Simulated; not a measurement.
# Non-radiative capture by multiphonon emission, one effective mode, step by step

A worked calculation. Computed by a small Python program that keeps every step. Command: `OMP_NUM_THREADS=1 python calculate.py 3009888 3009889 out.jsonl capture walk`. One thread of a shared host (Intel(R) Xeon(R) Processor @ 2.30GHz), about 0.01 s of CPU time with the checks. Intermediate numbers are printed to about 6 digits and carried at full precision; extremes and crossings named in words are read from the listed rows.

The initial state (free carrier plus empty centre) lies dE above the final state; both have the same frequency and are displaced by dQ.

Inputs (values chosen for the exercise, with mass, screening and phonons like those of beta-Ga2O3): energy released dE = 0.401 eV; phonon energy hbar omega = 36 meV; Huang-Rhys factor S = 7.99; electron-phonon coupling W = 0.015 eV/(u^(1/2) angstrom); cell volume V = 2260 angstrom^3; degeneracy g = 1; broadening b = 26 meV; carrier mass m = 0.289 m_0; dielectric constant eps = 10; temperature T = 120 K; defect density N_t = 3e+14 cm^-3.

Centre: repulsive.

Constants: hbar^2/u = 4.18015928e-03 eV angstrom^2; k_B = 8.617333262e-05 eV/K; hbar = 6.582119569e-16 eV s; Ry = 13.605693123 eV; k_B = 1.380649e-23 J/K; m_0 = 9.1093837015e-31 kg.

## Geometry of the two curves

dQ = sqrt(2 S (hbar^2/u)/hbar omega); relaxation energy lambda = S hbar omega; phonons needed P = dE/hbar omega; classical barrier E_b = (dE - lambda)^2/(4 lambda); occupation n = 1/(exp(hbar omega/k_B T) - 1).

dQ = 1.36218 u^(1/2) angstrom

lambda = 0.28764 eV

P = 11.1389

classical barrier E_b = 0.0111689 eV

occupation n = 0.0317423

dE exceeds lambda: the inverted case usual for deep centres, in which the curves cross on the far side of the initial minimum.

## Phonon weights near resonance

Huang-Rhys weight for a net emission of p phonons: L_p = exp(-S (2n + 1)) ((n + 1)/n)^(p/2) I_p(2 S sqrt(n (n + 1))), I_p the modified Bessel function. M_p = sum_m w_m <m_i|Q|(m + p)_f>^2 with Q counted from the final minimum and Boltzmann weights w_m for m = 0..24; <m_i|Q|k_f> = sqrt((hbar^2/u)/(2 hbar omega)) [sqrt(k) <m|k-1> + sqrt(k+1) <m|k+1>], with overlaps of oscillators displaced by d = sqrt(2 S) summed on 1500 points from -16 to 16 + d. The delta function is a Gaussian of standard deviation b at dE - p hbar omega.

Weights:
```
p        L_p  M_p (u angstrom^2)  Gaussian (1/eV)
8   0.135790            0.252277      1.21403e-03
9   0.121605            0.255065      1.91162e-01
10  0.098405            0.231415      4.42547e+00
11  0.072611            0.190269      1.50628e+01
12  0.049229            0.142943      7.53773e+00
13  0.030866            0.098816      5.54579e-01
14  0.017997            0.063238      5.99894e-03
```

## Capture coefficient before scaling

C_0 = V (2 pi/hbar) g W^2 sum_p M_p Gaussian_p. The sum runs over the seven p from round(P) - 3 to round(P) + 3; 1 angstrom^3 = 1e-24 cm^3.

sum_p M_p Gaussian_p = 5.07183 u angstrom^2/eV

C_0 = 2.46190e-08 cm^3/s

## Scaled coefficient, cross-section and lifetime

Sommerfeld factor of a repulsive centre: s(k) = 2 pi nu/(exp(2 pi nu) - 1), nu = sqrt(Ry*/E), Ry* = Ry m/eps^2, averaged over (2/sqrt(pi)) sqrt(x) exp(-x) dx with x = E/k_B T = t^2 (trapezoid, t to 6 in steps of 0.01). C = s C_0; v = sqrt(3 k_B T/m); sigma = C/v; tau = 1/(C N_t).

Sommerfeld factor s = 0.00234795

capture coefficient C = 5.78041e-11 cm^3/s

thermal velocity v = 1.37404e+07 cm/s

cross-section sigma = 4.20687e-18 cm^2

capture time = 5.76660e-05 s

## Quantum against classical capture

C_0 = V (2 pi/hbar) g W^2 sum_p M_p Gaussian_p. Here the sum runs over all p. Classical (Marcus) form: replace the sum by Q_c^2 exp(-E_b/k_B T)/sqrt(4 pi lambda k_B T), Q_c = dQ (dE + lambda)/(2 lambda). The last column is -k_B d ln C_0/d(1/T) from this row and the one above.

Against temperature:
```
T (K)  C_0, quantum (cm^3/s)  C_0, classical (cm^3/s)  Sommerfeld factor  activation energy (eV)
33               2.43665e-08              2.50671e-09        2.46296e-05                       -
63               2.43780e-08              1.17744e-08        3.21951e-04             2.82767e-06
100              2.44969e-08              2.00076e-08        1.40840e-03             7.13744e-05
170              2.49748e-08              2.61666e-08        5.64111e-03             4.04374e-04
250              2.52858e-08              2.75396e-08        1.29797e-02             5.66531e-04
380              2.48671e-08              2.66724e-08        2.78308e-02            -1.05155e-03
580              2.32561e-08              2.42839e-08        5.28705e-02            -6.36050e-03
920              2.04823e-08              2.09414e-08        9.40159e-02            -1.71764e-02
```

At 33.0 K the quantum value is 9.7 times the classical one: C_0 comes from tunnelling out of the lowest level and hardly depends on T. At 920 K the ratio is 0.98. The largest apparent activation energy is 0.001 eV against the classical barrier of 0.011 eV; a barrier below one phonon energy gives no activated range. The measured coefficient is C = s C_0, and s changes by a factor 3800 over these rows, so C changes by 3200 where C_0 changes by 0.84.

Checks made by the program: Bessel formula against the sum over overlaps (relative difference below 1e-10).
